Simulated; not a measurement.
Changing the boule length: sublimation growth of silicon carbide: vapour species, transport through an inert gas, growth rate and heat balance. Computed by a small Python program. Command: `OMP_NUM_THREADS=1 python calculate.py 3121238 3121239 out.jsonl pvt sweep`. One thread of a shared host (Intel(R) Xeon(R) Processor @ 2.30GHz), about 0.01 s of CPU time with the checks.

One-dimensional transport from source to seed; both surfaces are in equilibrium with SiC and carbon. Silicon is in excess in the vapour, so the carbon flux sets the growth. Molar volume of SiC 12.47 cm^3/mol; masses 28.09, 68.18 and 52.11 g/mol for Si, Si2C and SiC2.

Inputs (values chosen for the exercise, of the order of those over SiC in contact with graphite):
```
quantity,value,unit
A(Si),12.79,-
B(Si),27450,K
A(Si2C),14.92,-
B(Si2C),34180,K
A(SiC2),15.08,-
B(SiC2),34120,K
seed temperature T,2560,K
source less seed temperature,35,K
gap L,2.6,cm
inert gas pressure p,1200,Pa
diffusivity at 273 K and 1e5 Pa,0.12,cm^2/s
temperature exponent of D,1.7,-
sticking coefficient alpha,0.94,-
thermal conductivity of the crystal,0.16,W/(cm K)
heat released per mole of SiC,596,kJ/mol
```

Constants: k_B = 1.380649e-23 J/K; u = 1.6605390666e-27 kg; N_A = 6.02214076e+23 1/mol.

Method:
- log10(p_i/Pa) = A_i - B_i/T.
- D = D0 (T_m/273)^n (1e5/p) at the mean temperature T_m. Flux of species i: J_i = (p_source - p_seed)/(R_d + R_i), R_d = k_B T_m L/D, R_i = 2 sqrt(2 pi m_i k_B T_m)/alpha for the two surfaces. Growth rate = (J_Si2C + 2 J_SiC2) V_m/N_A.
- Excess silicon = (J_Si + 2 J_Si2C + J_SiC2)/(J_Si2C + 2 J_SiC2) - 1.
- The heat of growth q = rate x heat/V_m must flow back through the boule and raises its face by q h/k. With the back of the boule held at T, the face sits at T + x where x = q(T + x, dT - x) h/k; other heat flows are left out.

One run for each value:
```
boule length (cm),rate with self-heating (mm/h),rise of the face x (K),loss of rate (%)
0.10,0.2761,0.23,0.53
0.19,0.2748,0.43,1.01
0.35,0.2724,0.79,1.85
0.65,0.2682,1.45,3.39
1.20,0.2606,2.59,6.12
2.30,0.2464,4.70,11.23
4.30,0.2236,7.98,19.43
8.00,0.1900,12.61,31.55
```

Over the rows, rate with self-heating (mm/h) falls from 0.276 to 0.190 (exponent d ln y / d ln x -0.0075 between the first rows and -0.26 between the last); rise of the face x (K) rises from 0.229 to 12.6 (exponent d ln y / d ln x 0.99 between the first rows and 0.74 between the last); loss of rate (%) rises from 0.533 to 31.6 (exponent d ln y / d ln x 0.99 between the first rows and 0.78 between the last).
